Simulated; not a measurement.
Worked calculation: short-period [001] superlattice in sp3s* tight binding. Values are carried at full precision from step to step, so a last printed digit may differ when a step is redone from the rounded ones.

sp3s* tight binding, nearest neighbours only: anion (a) at 0, cation (c) at a/4 (1,1,1), orbitals s, px, py, pz, s* on each; k in units of 2 pi/a. With phases e_j = exp(i (pi/2) k.n_j) for n = (1,1,1), (1,-1,-1), (-1,1,-1), (-1,-1,1): g0 = (e1+e2+e3+e4)/4, g1 = (e1+e2-e3-e4)/4, g2 = (e1-e2+e3-e4)/4, g3 = (e1-e2-e3+e4)/4. The diagonal holds the levels Esa, Epa, Exa (s*) and Esc, Epc, Exc. Anion-cation block: <sa|sc> = Vss g0; <sa|xc> = Vsapc g1; <xa|sc> = -Vscpa g1; <xa|xc> = Vxx g0; <xa|yc> = <ya|xc> = Vxy g3, <xa|zc> = <za|xc> = Vxy g2, <ya|zc> = <za|yc> = Vxy g1; <s*a|xc> = Vxapc g1; <xa|s*c> = -Vpaxc g1; y and z take g2 and g3 in place of g1; s-s* and s*-s* vanish.

Values chosen for the exercise (A near a published set for InAs, B for AlAs; the strain from their mismatch of about 7 % is left out; not measured data):
```
symbol  value                                                                                          unit  meaning
pA      (-9.531, 0.91, -2.725, 3.716, 7.424, 6.729, -5.606, 1.843, 4.464, 3.035, 5.44, 3.378, 3.91)    eV    order Esa, Epa, Esc, Epc, Exa, Exc, Vss, Vxx, Vxy, Vsapc, Vscpa, Vxapc, Vpaxc
pB      (-7.508, 0.981, -1.166, 3.581, 7.491, 6.74, -6.678, 1.884, 4.295, 5.115, 5.484, 4.524, 4.985)  eV    the same for B
dEv     0.73                                                                                           eV    valence offset: Ev(B) lies this far below Ev(A)
n       1                                                                                                    monolayers of A
m       1                                                                                                    monolayers of B
```

## Band line-up of the two bulk crystals

Edges on the common scale: Ev, the conduction level at Gamma, the minimum on (kx,0,0) for kx from 0.5 to 1, and the level at X.

Edges (eV):
```
crystal       Ev   Gamma  Delta minimum       X
A         0.0000  0.4333         2.2817  2.2817
B        -0.7300  2.3336         1.5477  1.5809
```

For Gamma electrons A is the well, 1.900 eV deep; for X electrons B is, 0.701 eV deep; holes sit in A.

## Shifted levels

Planes alternate anion, cation along [001], a/4 apart; at zero in-plane momentum s, pz, s* form one block. All levels of A are shifted so that its Ev (lower root of [[Epa, Vxx], [Vxx, Epc]]) is 0, and those of B so that its Ev is -dEv. A monolayer is an anion plane and the cation plane above it; an anion between unlike cations takes the mean of the two anion levels; each bond takes the couplings of its cation. Block from an anion to the cation above: U with Vss/2 (s,s), Vsapc/2 (s,z), -Vscpa/2 (z,s), Vxx/2 (z,z), Vxapc/2 (s*,z), -Vpaxc/2 (z,s*); to the cation below: the same with the s-z and s*-z signs reversed. The cell of n + m monolayers is closed with the phase exp(2 pi i q). No spin-orbit coupling. In this block 2 (n + m) levels are filled.

Parameters in the order Esa, Epa, Esc, Epc, Exa, Exc, Vss, Vxx, Vxy, Vsapc, Vscpa, Vxapc, Vpaxc. Find Ev of each set and shift the levels.

Ev before the shift (eV): A -0.0033, B -0.0080

Levels (eV):
```
plane                  s       p      s*
anion A          -9.5277  0.9133  7.4273
cation A         -2.7217  3.7193  6.7323
anion B          -8.2300  0.2590  6.7690
cation B         -1.8880  2.8590  6.0180
interface anion  -8.8789  0.5861  7.0981
```

## The matrix for n = 1, m = 1 at q = 0

Planes in the order a1, c1, a2, c2, ...; the A cations come first.

H (eV), lower triangle:
```
        sa1     za1     *a1     sc1     zc1    *c1     sa2     za2    *a2     sc2    zc2    *c2
sa1  -8.879
za1       0   0.586
*a1       0       0   7.098
sc1  -2.803  -2.720       0  -2.722
zc1   1.518   0.921   1.689       0   3.719
*c1       0  -1.955       0       0       0  6.732
sa2       0       0       0  -2.803  -1.518      0  -8.879
za2       0       0       0   2.720   0.921  1.955       0   0.586
*a2       0       0       0       0  -1.689      0       0       0  7.098
sc2  -3.339   2.742       0       0       0      0  -3.339  -2.742      0  -1.888
zc2  -2.558   0.942  -2.262       0       0      0   2.558   0.942  2.262       0  2.859
*c2       0   2.493       0       0       0      0       0  -2.493      0       0      0  6.018
```

## Levels of the small cell

Diagonalise (s, pz, s* block of a cell with n = 1, m = 1; px and py are apart). The lowest 4 levels are filled. Give the share of the cation weight of the lowest empty level that lies on the A cations, c1.

levels (eV): -12.566  -10.300  -7.132  -0.352  1.228  1.832  2.387  4.334  6.445  7.098  9.486  9.870

share on A cations = 0.717

The lowest empty level is number 5, at 1.228 eV.

## Checks

- Cell of two equal monolayers against the bulk levels at Gamma and X: they agree to 1e-10 or better.

A small program: `OMP_NUM_THREADS=1 python calculate.py 1482758 1482759 out.jsonl`; about 0.5 s, one thread, shared Intel(R) Xeon(R) Processor @ 2.30GHz.
